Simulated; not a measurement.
Worked calculation: current of a Schottky diode by thermionic-emission-diffusion theory, and its read-back from I-V-T and C-V data. Computed by a small Python program that keeps every step. Command: `OMP_NUM_THREADS=1 python calculate.py 3011610 3011611 out.jsonl schottky walk`. One thread of a shared host (Intel(R) Xeon(R) Processor @ 2.30GHz), about 0.01 s of CPU time with the checks. Intermediate numbers are printed to about 6 digits and carried at full precision; extremes and crossings named in words are read from the listed rows.

Full ionisation, no tunnelling, no recombination current. V is the voltage across the junction itself, forward positive.

Inputs (values chosen for the exercise, modelled on n-type GaN): Richardson constant A* = 27 A/(cm^2 K^2); effective density of states at 300 K, N_c = 2.3e+18 1/cm^3; permittivity eps = 9.7; mobility mu = 960 cm^2/(V s); barrier without image force phi_0 = 1.12 eV; doping N = 1.5e+17 1/cm^3; series resistance R_s = 0.072 milliohm cm^2; junction voltage V = 0.43 V; temperature T = 200 K.

Barrier: uniform.

Constants: k_B = 8.617333262e-05 eV/K; e = 1.602176634e-19 C; eps_0 = 8.8541878128e-12 F/m.

## Barrier at the given bias

N_c(T) = N_c (T/300 K)^(3/2); V_bi = phi_0 - (k_B T/e) ln(N_c(T)/N); surface field F = sqrt(2 e N (V_bi - V - k_B T/e)/(eps eps_0)); image lowering d_phi = sqrt(e F/(4 pi eps eps_0)); effective barrier phi = phi_0 - d_phi.

built-in voltage V_bi = 1.08343 V

surface field F = 188.691 kV/cm

image lowering = 52.9256 meV

effective barrier phi = 1.06707 eV

## Current

Collection velocity v_R = A* T^2/(e N_c(T)); diffusion velocity v_D = mu F; J = e N_c(T) v_R/(1 + v_R/v_D) exp(-phi/k_B T) [exp(e V/k_B T) - 1]. Terminal voltage V + J R_s.

v_R = 5.38422e+06 cm/s

v_D = 1.81143e+08 cm/s

current density J = 9.27116e-11 A/cm^2

terminal voltage = 0.43 V

v_D/v_R = 33.6: emission over the barrier limits the current.

## Read-back from the I-V curve

Ideality n = (e/k_B T)/(d ln J/dV) by a central difference of +/- 1 mV; J_0 = J exp(-e V/(n k_B T)); apparent barrier phi_IV = k_B T ln(A* T^2/J_0); a C-V plot gives phi_CV = phi_0, the mean without lowering.

ideality factor n = 1.02165

extrapolated J_0 = 2.29721e-21 A/cm^2

apparent barrier phi_IV = 1.05847 eV

phi_CV - phi_IV = 61.5319 meV

n exceeds 1 because forward bias lowers the field, which weakens the image lowering.

## Temperature series and Richardson plot

A least-squares line of ln(J_0/T^2) against 1/(k_B T) gives a barrier (minus the slope) and a Richardson constant (exp of the intercept).

At the same junction voltage:
```
T (K)  1/k_B T (1/eV)        n  J_0 (A/cm^2)  phi_IV (eV)  ln(J_0/T^2)
200           58.0226  1.02165   2.29721e-21      1.05847     -58.1192
250           46.4181  1.02238   7.63010e-16      1.05881     -45.8522
300           38.6817  1.02323   3.90990e-12      1.05918     -37.6751
350           33.1558  1.02419   1.82986e-09      1.05957     -31.8349
400           29.0113  1.02530   1.90762e-07      1.05997     -27.4552
450           25.7878  1.02655   7.27909e-06      1.06038     -24.0490
```

barrier from the Richardson plot = 1.05694 eV

Richardson constant from the plot = 24.7380 A/(cm^2 K^2)

From 200 to 450 K n goes from 1.022 to 1.027 and phi_IV from 1.058 to 1.060 eV. The plot returns 1.057 eV against phi_0 = 1.12 and a constant 0.916 times the true A*.

## Forward curve with series resistance

Terminal voltage V + J R_s; apparent ideality from neighbouring rows, (e/k_B T) dV_terminal/d ln J.

Forward curve; the last column belongs to the interval up to the next row:
```
V (V)   J (A/cm^2)  terminal voltage (V)  apparent n
0.262  6.53995e-15               0.26200     1.01900
0.364  2.17736e-12               0.36400     1.02129
0.466  7.15555e-10               0.46600     1.02433
0.568  2.31138e-07               0.56800     1.02863
0.670  7.28813e-05               0.67000     1.03525
0.772  2.21522e-02               0.77200     1.05163
0.874  6.31497e+00               0.87445     2.24701
0.976  1.54935e+03               1.08755           -
```

The resistance takes over where J R_s exceeds k_B T/e, at J = 239 A/cm^2; the apparent ideality climbs from 1.02 to 2.25, so barrier and n must be read below that current.

Checks made by the program: v_D = mu F against the drift-diffusion integral over the parabolic barrier, a ratio 2 y Dawson(y) with y^2 = (V_bi - V)/(k_B T/e) - 1 (relative difference 1e-02).
